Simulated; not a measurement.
# From one set of inputs to another, one input at a time

Model: X-ray photoelectron analysis of a thin oxide on a semiconductor: attenuation lengths, thickness, angle series and band offsets. Computed by a small Python program. Command: `OMP_NUM_THREADS=1 python calculate.py 3111298 3111299 out.jsonl xps ladder`. One thread of a shared host (Intel(R) Xeon(R) Processor @ 2.30GHz), about 0.01 s of CPU time with the checks.

The same element is seen in the oxide and in the substrate, at nearly the same kinetic energy; films are flat and uniform, and the work function is ignored.

The inputs printed are set A. Set A is modelled on SiO2 on silicon; the values taken over come from a set modelled on SiO2 on 4H-SiC. Inputs not listed in the table keep their values of set A, so the rows need not describe a real material.

Inputs (values chosen for the exercise, modelled on SiO2 on silicon):

| quantity | value | unit |
|---|---|---|
| photon energy | 2000 | eV |
| binding energy of the core level | 99.4 | eV |
| oxide density | 2.27 | g/cm^3 |
| oxide formula mass | 60.08 | g/mol |
| valence electrons per oxide formula | 16 | - |
| oxide gap | 8.9 | eV |
| substrate density | 2.33 | g/cm^3 |
| substrate formula mass | 28.09 | g/mol |
| valence electrons per substrate formula | 4 | - |
| substrate gap | 1.12 | eV |
| oxide thickness d | 0.97 | nm |
| emission angle from the normal | 60 | degrees |
| attenuation length over inelastic mean free path | 0.88 | - |
| carbon overlayer | 0.1 | nm |
| counts in the two peaks together | 700000 | - |

Method:
- TPP-2M: lambda = E/(E_p^2 [b ln(c E) - C/E + D/E^2]) in angstrom, E_p = 28.8 sqrt(N_v rho/M), b = -0.10 + 0.944/sqrt(E_p^2 + E_g^2) + 0.069 rho^0.1, c = 0.191/sqrt(rho), U = N_v rho/M, C = 1.97 - 0.91 U, D = 53.4 - 20.8 U, with E = photon energy less binding energy in eV.
- Attenuation length L = factor x lambda.
- R_0 = (rho_o/M_o) L_o/((rho_s/M_s) L_s); peak ratio R = I_ox/I_sub = R_0 [exp(d/(L_o cos theta)) - 1]; hence d = L_o cos theta ln(1 + R/R_0). A carbon layer weakens both peaks alike, by exp(-d_C/(L_o cos theta)) if its L is taken equal to L_o. This R_0 leaves out intrinsic losses from the substrate peak, so calibrated values can be larger.
- With x = d/(L_o cos theta): d ln d/d ln R = (1 - exp(-x))/x = -d ln d/d ln R_0; counting error of R = 1/sqrt(N f (1 - f)), f the oxide share, which times the sensitivity gives that of d; an angle error adds tan(theta) d theta; d is proportional to L_o at fixed R_0. Assumed errors: 5 % in R_0, 1 degree, 5 % in L_o.

Each row keeps all changes above it:

| input moved | from | to | ratio R | L in the oxide (nm) | counting error of d (%) |
|---|---|---|---|---|---|
| set A | - | - | 0.3176 | 4.3638 | 0.22559 |
| counts in the two peaks together | 700000 | 100000 | 0.3176 | 4.3638 | 0.59684 |
| emission angle from the normal (degrees) | 60 | 55 | 0.2686 | 4.3638 | 0.64171 |
| oxide density (g/cm^3) | 2.27 | 2.21 | 0.2611 | 4.3915 | 0.64771 |
| attenuation length over inelastic mean free path | 0.88 | 0.86 | 0.2685 | 4.2917 | 0.63982 |
| oxide gap (eV) | 8.9 | 8.93 | 0.2684 | 4.2973 | 0.64002 |
| oxide thickness d (nm) | 0.97 | 2.3 | 0.8586 | 4.2973 | 0.41239 |
| photon energy (eV) | 2000 | 1486.6 | 1.2940 | 3.3413 | 0.37135 |

Which inputs carry the difference?

Ratio R goes from 0.318 to 1.29, a factor 4.07 in all. The largest single move comes from oxide thickness d (a factor 3.20), and emission angle from the normal works against it (a factor 0.846). L in the oxide goes from 4.36 to 3.34, a factor 0.766 in all. The largest single move comes from photon energy (a factor 0.778). Counting error of d goes from 0.226 to 0.371, a factor 1.65 in all. The largest single move comes from counts in the two peaks together (a factor 2.65), and oxide thickness d works against it (a factor 0.644). The single moves hold for this order of the switches; the total does not depend on the order.

Caution (rows set A, counts in the two peaks together): beyond about 60 degrees elastic scattering and roughness make a single attenuation length unreliable.

Extremes, crossings and ranges named in words are read from the listed rows.
